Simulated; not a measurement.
Ellingham lines: oxide stability, oxygen pressures, gas ratios and reactions at interfaces: one step, computed by a small program.

dG = dH - T dS with constant dH and dS, pure solids at unit activity unless said otherwise, pressures in bar. The gas reaction is 2 CO + O2 -> 2 CO2. Melting, changes of phase, lower oxides and carbides, which would bend or add lines, are left out.

Question. Free energies and dissociation pressures. dG = dH - T dS; metal and oxide coexist at log10 p(O2) = dG/(R T ln 10).

Inputs (values chosen for the exercise, modelled on NiO (oxide 1) and SiO2 (oxide 2)): dH of oxide 1 = -468.1 kJ/mol O2; dS of oxide 1 = -176 J/(mol K); dH of oxide 2 = -899.5 kJ/mol O2; dS of oxide 2 = -173 J/(mol K); temperature T = 800 K.

Reactions per mole of O2: 2 Ni + O2 -> oxide 1; Si + O2 -> oxide 2.

Constants: R = 8.314462618 J/(mol K).

Give: dG of oxide 1; dG of oxide 2; log10 p(O2) of oxide 1; log10 p(O2) of oxide 2.

Answer.

dG of oxide 1 = -327.3 kJ/mol O2

dG of oxide 2 = -761.1 kJ/mol O2

log10 p(O2) of oxide 1 = -21.370

log10 p(O2) of oxide 2 = -49.694

Oxide 2 lies lower, so its metal takes oxygen from the other oxide.
